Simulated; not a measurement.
# Worked calculation: interface traps by the conductance method, a continuum of levels

Numbers from a small program (`OMP_NUM_THREADS=1 python calculate.py 2030042 2030043 out.jsonl`; about 0.01 s on one thread of a shared Intel Xeon 2.30GHz). Printed values are rounded.

MOS capacitor on an n-type substrate; psi is the band bending, negative in depletion; only majority carriers are counted. The traps exchange electrons with the conduction band; their admittance lies in parallel with Cd, and that pair in series with Cox and Rs. w = 2 pi f.

Parameters, values chosen for the exercise; band and dielectric values close to those of 4H silicon carbide:
- T = 300 K (temperature)
- eps_r = 9.65 (relative permittivity)
- Nd = 3.2e17 cm^-3 (donor density)
- EOT = 2.4 nm (equivalent oxide thickness)
- ps = -0.147 V (band bending psi)
- sn = 2.1e-16 cm^2 (capture cross-section for electrons)
- vth = 1.9e7 cm/s (thermal velocity)
- Dit = 9e11 cm^-2 eV^-1 (interface trap density)
- Rs = 0.053 ohm cm^2 (series resistance times area)
- f = 1.2e6 Hz (signal frequency)

Constants: q = 1.602176634e-19 C, kB = 1.380649e-23 J/K, Vt = kB T/q, eps0 = 8.8541878128e-14 F/cm where lengths are in cm. Results are converted to the units shown.

## Capacitances and time constant

Cox = 3.9 eps0/EOT, LD = sqrt(eps0 eps_r Vt/(q Nd)), u = psi/Vt, Cd = (eps0 eps_r/(sqrt(2) LD)) |exp(u) - 1|/sqrt(exp(u) - u - 1); ns = Nd exp(u); tau = 1/(sn vth ns), Cit = q Dit (Dit per eV).

Cox = 1438.81 nF/cm^2
Cd = 423.606 nF/cm^2
ns = 1.08557e15 cm^-3
tau = 2.30870e-7 s
Cit = 144.196 nF/cm^2

## Parallel conductance and capacitance

With x = w tau: Gp/w = Cit ln(1 + x^2)/(2 x), Cp = Cd + Cit arctan(x)/x.

x = 1.74072
Gp/w = 57.7288 nF/cm^2
Cp = 510.531 nF/cm^2

The peak of Gp/w lies at x = 1.98 with the height 0.402 Cit; this frequency gives 0.400 Cit.

## What the bridge reads

Z = Rs + 1/(i w Cox) + 1/(Gp + i w Cp); the bridge reads 1/Z = Gm + i w Cm.

Cm = 360.432 nF/cm^2
Gm/w = 84.7670 nF/cm^2

## Extraction from the readings

Ignoring Rs: Gp/w = w Cox^2 Gm/[Gm^2 + w^2 (Cox - Cm)^2].

extracted Gp/w = 149.974 nF/cm^2

The uncorrected series resistance makes this 2.60 times the true Gp/w.
